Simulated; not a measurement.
Inside a calculation. Method: Pariser-Parr-Pople SCF with singles CI, for the molecule c1cnc2[nH]cnc2n1 (SMILES; centres numbered as the heavy atoms are written). Computed by a small Python program that keeps every step. Settings: charge = 0, gamma = Ohno, start = core, damping = 0.5, iteration cap = 53, excitations kept = 6. Command: `OMP_NUM_THREADS=1 python calculate.py 29003 29004 out.jsonl` (the two numbers bound the seeds that draw the settings). One thread of a shared host (Intel(R) Xeon(R) Processor @ 2.60GHz), about 0.01 s of CPU time with the checks. Later iterations appear only in the table of the cycle.

## PPP integrals

Centres (angstrom, eV; a flat drawing with bonds scaled to 1.40 angstrom):
```
centre,x,y,core charge z,W,gamma_rr
1C,2.1520,-0.7000,1,11.1600,11.1300
2C,2.1520,0.7000,1,11.1600,11.1300
3N,0.9390,1.4000,1,14.1000,12.3000
4C,-0.2730,0.7000,1,11.1600,11.1300
5N,-1.6050,1.1330,2,25.6000,16.8000
6C,-2.4270,0.0000,1,11.1600,11.1300
7N,-1.6050,-1.1330,1,14.1000,12.3000
8C,-0.2730,-0.7000,1,11.1600,11.1300
9N,0.9390,-1.4000,1,14.1000,12.3000
```

Resonance integrals (eV):
```
i,j,beta
1,2,-2.6400
2,3,-2.7700
3,4,-2.7700
4,5,-2.4800
5,6,-2.4800
6,7,-2.7700
7,8,-2.7700
8,9,-2.7700
9,1,-2.7700
8,4,-2.6400
```

Ohno: gamma = 14.399645/sqrt(R^2 + a^2), a = 2 x 14.399645/(gamma_rr + gamma_ss); H_rr = -W_r - sum_(s != r) z_s gamma_rs; H_rs = beta for bonds.

repulsion gamma_rs (eV), lower triangle:
```
,1C,2C,3N,4C,5N,6C,7N,8C,9N
1C,11.1300
2C,7.5539,11.1300
3N,5.2962,7.7277,12.3000
4C,4.6683,5.2390,7.7304,11.1300
5N,3.3444,3.6735,5.2501,8.2793,16.8000
6C,2.9940,2.9940,3.7429,5.5206,8.2825,11.1300
7N,3.6211,3.3047,3.8134,5.5861,5.8235,7.7299,12.3000
8C,5.2390,4.6683,5.2971,7.5539,5.7843,5.5206,7.7273,11.1300
9N,7.7277,5.2962,4.7447,5.2971,3.8668,3.7429,5.1187,7.7304,12.3000
```

core matrix H (eV), lower triangle:
```
,1C,2C,3N,4C,5N,6C,7N,8C,9N
1C,-54.9490
2C,-2.6400,-55.2907
3N,0.0000,-2.7700,-62.9525
4C,0.0000,0.0000,-2.7700,-69.3139
5N,0.0000,0.0000,0.0000,-2.4800,-69.9043
6C,0.0000,0.0000,0.0000,0.0000,-2.4800,-59.9699
7N,0.0000,0.0000,0.0000,0.0000,0.0000,-2.7700,-62.6481
8C,0.0000,0.0000,0.0000,-2.6400,0.0000,0.0000,-2.7700,-66.4651
9N,-2.7700,0.0000,0.0000,0.0000,0.0000,0.0000,0.0000,-2.7700,-61.4913
```

## Starting guess

pi electrons, sum of z_r less the charge = 10

Orbitals of the core matrix H.

P at the start, lower triangle:
```
,1C,2C,3N,4C,5N,6C,7N,8C,9N
1C,0.1736
2C,0.1602,0.2625
3N,0.2768,0.6078,1.5822
4C,-0.1682,-0.0977,0.2129,1.8287
5N,0.0702,0.0037,-0.0953,0.0880,1.8987
6C,-0.0731,0.0439,0.1568,-0.1594,0.3542,0.5242
7N,-0.1428,0.0097,0.1386,-0.1356,-0.1029,0.7254,1.3251
8C,0.1313,-0.0671,-0.2674,0.2821,-0.0958,0.0074,0.4223,1.4226
9N,0.3723,0.2119,0.2125,-0.3146,0.1592,-0.2542,-0.3479,0.6790,0.9823
```

## Iteration 1: Fock matrix

F_rr = H_rr + P_rr gamma_rr / 2 + sum_(s != r) P_ss gamma_rs; F_rs = H_rs - P_rs gamma_rs / 2; E = tr P (H + F) / 2 + core repulsion sum_(r<s) z_r z_s gamma_rs.

F (eV), lower triangle:
```
,1C,2C,3N,4C,5N,6C,7N,8C,9N
1C,-7.3212
2C,-3.2449,-5.9437
3N,-0.7331,-5.1186,-6.9572
4C,0.3927,0.2559,-3.5930,-2.7547
5N,-0.1173,-0.0069,0.2502,-2.8444,-4.8774
6C,0.1094,-0.0656,-0.2934,0.4400,-3.9469,-2.2300
7N,0.2585,-0.0161,-0.2643,0.3787,0.2997,-5.5737,-5.6234
8C,-0.3439,0.1567,0.7083,-3.7053,0.2770,-0.0203,-4.4016,-2.5084
9N,-4.2086,-0.5611,-0.5041,0.8332,-0.3079,0.4757,0.8904,-5.3945,-8.4400
```

pi energy = -139.4892 eV

## Iteration 1: orbitals and new P

Diagonalise F (the basis is taken as orthonormal) and form P = 2 sum c c over the lowest orbitals; 0.5 of the old P is kept.

orbital energies (eV): -15.3003  -12.0154  -11.5119  -7.3158  -6.5974  -2.4974  -0.8062  3.7963  5.5920

P after iteration 1, lower triangle:
```
,1C,2C,3N,4C,5N,6C,7N,8C,9N
1C,0.6620
2C,0.3592,0.5899
3N,0.1054,0.6816,1.3969
4C,-0.3052,-0.0975,0.3928,1.3673
5N,0.1398,-0.0741,-0.0949,0.2903,1.6977
6C,0.0526,0.0681,0.0214,-0.1185,0.4726,0.6621
7N,-0.1267,0.0591,0.0775,-0.1585,-0.1731,0.7169,1.3452
8C,-0.0263,-0.1476,-0.0863,0.3396,-0.1290,0.0016,0.4533,1.1518
9N,0.4795,0.0673,0.0336,-0.0886,0.0787,-0.2385,-0.2327,0.6832,1.1271
```

## Iteration 2: Fock matrix

As before.

F (eV), lower triangle:
```
,1C,2C,3N,4C,5N,6C,7N,8C,9N
1C,-5.7522
2C,-3.9967,-5.0385
3N,-0.2791,-5.4036,-7.7574
4C,0.7124,0.2554,-4.2883,-4.8292
5N,-0.2338,0.1362,0.2491,-3.6818,-8.2706
6C,-0.0787,-0.1019,-0.0400,0.3270,-4.4371,-4.7237
7N,0.2294,-0.0977,-0.1479,0.4428,0.5040,-5.5408,-7.3898
8C,0.0688,0.3446,0.2286,-3.9226,0.3730,-0.0043,-4.5213,-3.5224
9N,-4.6227,-0.1781,-0.0798,0.2347,-0.1521,0.4463,0.5957,-5.4106,-7.6167
```

pi energy = -147.7182 eV

## Iteration 2: orbitals and new P

As before.

orbital energies (eV): -15.5973  -13.7474  -12.5007  -9.7994  -8.8430  -1.3819  0.2427  2.1010  4.6255

P after iteration 2, lower triangle:
```
,1C,2C,3N,4C,5N,6C,7N,8C,9N
1C,0.8241
2C,0.4705,0.7394
3N,0.0537,0.7045,1.3145
4C,-0.3511,-0.1157,0.4852,1.1882
5N,0.1433,-0.0861,-0.1097,0.3724,1.6157
6C,0.0970,0.1017,-0.0425,-0.1369,0.5344,0.7698
7N,-0.1255,0.0619,0.0649,-0.1532,-0.2246,0.7177,1.3494
8C,-0.0704,-0.2060,-0.0125,0.4086,-0.1498,-0.0278,0.4664,1.0277
9N,0.5690,0.0267,-0.0952,0.0062,0.0569,-0.2145,-0.1623,0.6631,1.1711
```

## Convergence

Stop when output and input P, before any damping, agree to 1e-7.

Course of the cycle:
```
iteration,E (eV),largest |P(out) - P(in)|
1,-139.489211,9.77e-01
2,-147.718235,3.58e-01
3,-152.133549,1.63e-01
4,-154.523471,1.02e-01
5,-155.796547,6.45e-02
6,-156.465952,4.27e-02
7,-156.814943,2.85e-02
8,-156.995953,1.92e-02
9,-157.089585,1.32e-02
10,-157.137983,9.10e-03
11,-157.163020,6.87e-03
...,...,...
43,-157.190387,6.48e-06
44,-157.190387,5.28e-06
45,-157.190387,4.31e-06
46,-157.190387,3.51e-06
47,-157.190387,2.86e-06
48,-157.190387,2.33e-06
49,-157.190387,1.90e-06
50,-157.190387,1.55e-06
51,-157.190387,1.26e-06
52,-157.190387,1.03e-06
53,-157.190387,8.38e-07
```

Not converged within 53 iterations: the residual falls steadily but slowly, by a factor of about 0.81 a step. Reruns (cap 100 unless said): damping 0: converged in 29 (E = -157.19039); the same settings with a cap of 400: converged in 64 (E = -157.19039).
